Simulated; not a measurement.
Hydrogen passivation and dissociation of interface defects with a spread of activation energies: one step, computed by a small program.

Active defects P react as P + H2 -> HP + H and HP -> P + H; released atomic hydrogen is removed. All defects start active. Activation energies are normally distributed, independently for the two reactions.

Problem. A five-point average. a = k_f0 [H2] exp(-E_f/k_B T), b = k_d0 exp(-E_d/k_B T); the active share of one kind of site is b/(a + b) + (a/(a + b)) exp(-(a + b) t). Gauss-Hermite nodes for a unit normal variable, z = 0, +/-1.355626, +/-2.856970 with weights 0.533333, 0.222076, 0.011257; E_f + s_f z is varied at the mean E_d.

Inputs (values chosen for the exercise, close to those used for dangling bonds at Si/SiO2):
```
quantity                        value    unit
mean passivation energy E_f      1.41      eV
spread s_f                      0.093      eV
prefactor k_f0                1.6e-08  cm^3/s
mean dissociation energy E_d     2.82      eV
prefactor k_d0                5.8e+12     1/s
dissolved hydrogen [H2]       9.7e+16   cm^-3
anneal temperature T              780       K
anneal time t                     260       s
```

Ambient: hydrogen.

Constants: k_B = 8.617333262e-05 eV/K.

Give: Nodes; active share, five points.

Solution.

Nodes:
```
z            weight  energy (eV)  rate (1/s)  active share
-2.856970  0.011257       1.1443  6.2700e+01    5.5645e-08
-1.355626  0.222076       1.2839  7.8544e+00    4.4420e-07
0.000000   0.533333       1.4100  1.2037e+00    2.8985e-06
1.355626   0.222076       1.5361  1.8447e-01    1.8913e-05
2.856970   0.011257       1.6757  2.3109e-02    2.6066e-03
```

active share, five points = 3.5187e-05

Caution: the spread exceeds 1.3 k_B T, so the integrand is step-like and five points are a rough average.

Run time: the run behind this needed 0.01 s of wall time on one thread of Intel Xeon at 2.3 GHz. The host was shared with other jobs.
